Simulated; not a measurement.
Worked calculation: sublimation growth of silicon carbide: vapour species, transport through an inert gas, growth rate and heat balance. Computed by a small Python program that keeps every step. Command: `OMP_NUM_THREADS=1 python calculate.py 3120438 3120439 out.jsonl pvt walk`. One thread of a shared host (Intel(R) Xeon(R) Processor @ 2.30GHz), about 0.01 s of CPU time with the checks. Intermediate numbers are printed to about 7 digits and carried at full precision; extremes and crossings named in words are read from the listed rows.

One-dimensional transport from source to seed; both surfaces are in equilibrium with SiC and carbon. Silicon is in excess in the vapour, so the carbon flux sets the growth. Molar volume of SiC 12.47 cm^3/mol; masses 28.09, 68.18 and 52.11 g/mol for Si, Si2C and SiC2.

Inputs (values chosen for the exercise, of the order of those over SiC in contact with graphite):
```
quantity                             value      unit
A(Si)                                12.79         -
B(Si)                                27520         K
A(Si2C)                              14.85         -
B(Si2C)                              34190         K
A(SiC2)                              15.13         -
B(SiC2)                              34080         K
seed temperature T                    2520         K
source less seed temperature            23         K
gap L                                    5        cm
inert gas pressure p                  1200        Pa
diffusivity at 273 K and 1e5 Pa        0.1    cm^2/s
temperature exponent of D             1.75         -
sticking coefficient alpha            0.17         -
thermal conductivity of the crystal    0.3  W/(cm K)
heat released per mole of SiC          567    kJ/mol
boule length                           2.2        cm
```

Constants: k_B = 1.380649e-23 J/K; u = 1.6605390666e-27 kg; N_A = 6.02214076e+23 1/mol.

## Vapour at seed and source

log10(p_i/Pa) = A_i - B_i/T. Si/C = (p_Si + 2 p_Si2C + p_SiC2)/(p_Si2C + 2 p_SiC2); the carbon carried is p_Si2C + 2 p_SiC2.

pressures at the seed (Pa): Si 74.02273, Si2C 19.16636, SiC2 40.38225

pressures at the source (Pa): Si 92.92575, Si2C 25.42434, SiC2 53.51872

Si/C in the vapour at the seed = 1.528434

total at the source = 171.8688 Pa

ratio of carbon carried, source over seed = 1.325534

Si is the main species at the seed.

## Transport and growth rate

D = D0 (T_m/273)^n (1e5/p) at the mean temperature T_m. Flux of species i: J_i = (p_source - p_seed)/(R_d + R_i), R_d = k_B T_m L/D, R_i = 2 sqrt(2 pi m_i k_B T_m)/alpha for the two surfaces. Growth rate = (J_Si2C + 2 J_SiC2) V_m/N_A. Excess silicon = (J_Si + 2 J_Si2C + J_SiC2)/(J_Si2C + 2 J_SiC2) - 1.

D = 410.6251 cm^2/s

R_d/R_i for SiC2 = 26.24213

fluxes (1/(cm^2 s)): Si 4.320775e+16, Si2C 1.409027e+16, SiC2 2.973384e+16

growth rate = 0.05483372 mm/h

excess silicon per SiC grown = 0.3747274

time for the boule at this rate = 401.2130 h

Diffusion through the gas limits the rate. These fluxes carry 0.37 silicon atoms per SiC beyond what growth needs; they must escape or react with the walls, and the source is left rich in carbon.

## Self-heating of the growth face

The heat of growth q = rate x heat/V_m must flow back through the boule and raises its face by q h/k. With the back of the boule held at T, the face sits at T + x where x = q(T + x, dT - x) h/k; other heat flows are left out.

heat of growth at the first rate = 0.06925670 W/cm^2

rise of the face x = 0.4982770 K

rate with self-heating = 0.05379666 mm/h

loss of rate = 1.891272 %

## Pressure as the throttle

The formulas are those given above.

Against the inert gas pressure:
```
p (Pa)    D (cm^2/s)  R_d/R_i for SiC2   rate (mm/h)
10      4.927501e+04      2.186844e-01  1.202058e+00
30      1.642500e+04      6.560531e-01  8.890470e-01
100     4.927501e+03      2.186844e+00  4.653114e-01
300     1.642500e+03      6.560531e+00  1.970665e-01
1000    4.927501e+02      2.186844e+01  6.530834e-02
3000    1.642500e+02      6.560531e+01  2.244082e-02
10000   4.927501e+01      2.186844e+02  6.805717e-03
30000   1.642500e+01      6.560531e+02  2.275668e-03
80000   6.159377e+00      1.749475e+03  8.542106e-04
```

The exponent d ln(rate)/d ln p is -0.27 between the first rows and -1.00 between the last; R_d equals R_i at p = 46 Pa. At 8e4 Pa the rate is 0.013 of that at 1000 Pa, which is why a high pressure can hold growth back during heat-up. Rows with p below a few times 170 Pa, the vapour pressure of the source, are outside the dilute model.

Checks made by the program: small-dT limit of the rate against the derivative of the pressures (relative difference 6e-06).
